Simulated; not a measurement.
Silicon, its oxide and volatile SiO: active and passive oxidation, oxide removal in vacuum and hydrogen: one step, computed by a small program. Command: `OMP_NUM_THREADS=1 python calculate.py 3009724 3009725 out.jsonl sioeq walk`. One thread of a shared host (Intel(R) Xeon(R) Processor @ 2.30GHz), about 0.01 s of CPU time with the checks.

Ideal gases, pure solids, standard pressure 1e5 Pa; N_Si = 49.9 atoms/nm^3, N_ox = 22.1 SiO2/nm^3, masses SiO 44.085 u and O2 31.998 u.

Task: Removing the oxide in this ambient. At the Si/SiO2 contact p_eq(SiO) = 1e5 Pa x exp[-(dH - T dS)/(2 R T)]. The net loss of SiO is the evaporation flux alpha p_eq/sqrt(2 pi M k_B T) in series with diffusion, D(SiO) p_eq/(delta k_B T) with D(SiO) = ratio x D0 (T/273)^1.75 (1e5/p), less the oxidant supply, p_ox/p_c times that diffusion flux; time = 2 N_ox d/flux; none if the net flux is not positive (shown as 0).

Inputs (values chosen for the exercise, modelled on the Si-O-H system):
```
quantity                                             value    unit
temperature T                                         1000       K
total pressure p                                    100000      Pa
gas diffusivity of the oxidant at 273 K and 1e5 Pa    0.23  cm^2/s
diffusivity ratio D(SiO)/D(oxidant)                   0.68       -
boundary layer delta                                   1.4      cm
```

Ambient: O2 in an inert gas.

p_eq(SiO) = 4.688948e-05 Pa

evaporation flux = 0.01647525 1/(nm^2 s)

p_ox/p_c = 131724.0

Constants: k_B = 1.380649e-23 J/K.

Give: net flux of SiO; bake time.

Result:

net flux of SiO = 0 1/(nm^2 s)

bake time = 0 s

The oxide cannot be removed at this T. Caution: real oxides go by voids that nucleate and spread, which takes longer than uniform thinning.
